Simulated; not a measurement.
Ellingham lines: oxide stability, oxygen pressures, gas ratios and reactions at interfaces: one step, computed by a small program. Command: `OMP_NUM_THREADS=1 python calculate.py 3008709 3008710 out.jsonl elling walk`. One thread of a shared host (Intel(R) Xeon(R) Processor @ 2.30GHz), about 0.01 s of CPU time with the checks.

dG = dH - T dS with constant dH and dS, pure solids at unit activity unless said otherwise, pressures in bar. The gas reaction is 2 H2 + O2 -> 2 H2O. Melting, changes of phase, lower oxides and carbides, which would bend or add lines, are left out.

Task: Free energies and dissociation pressures. dG = dH - T dS; metal and oxide coexist at log10 p(O2) = dG/(R T ln 10).

Inputs (values chosen for the exercise, modelled on MgO (oxide 1) and Al2O3 (oxide 2)):
```
quantity       value       unit
dH of oxide 1  -1191  kJ/mol O2
dS of oxide 1   -214  J/(mol K)
dH of oxide 2  -1118  kJ/mol O2
dS of oxide 2   -212  J/(mol K)
temperature T   1275          K
```

Reactions per mole of O2: 2 Mg + O2 -> oxide 1; 4/3 Al + O2 -> oxide 2.

Constants: R = 8.314462618 J/(mol K).

Give: dG of oxide 1; dG of oxide 2; log10 p(O2) of oxide 1; log10 p(O2) of oxide 2.

Result:

dG of oxide 1 = -918.15 kJ/mol O2

dG of oxide 2 = -847.7 kJ/mol O2

log10 p(O2) of oxide 1 = -37.61

log10 p(O2) of oxide 2 = -34.73

Oxide 1 lies lower, so its metal takes oxygen from the other oxide. Such pressures are far below any vacuum and are set only by buffers.
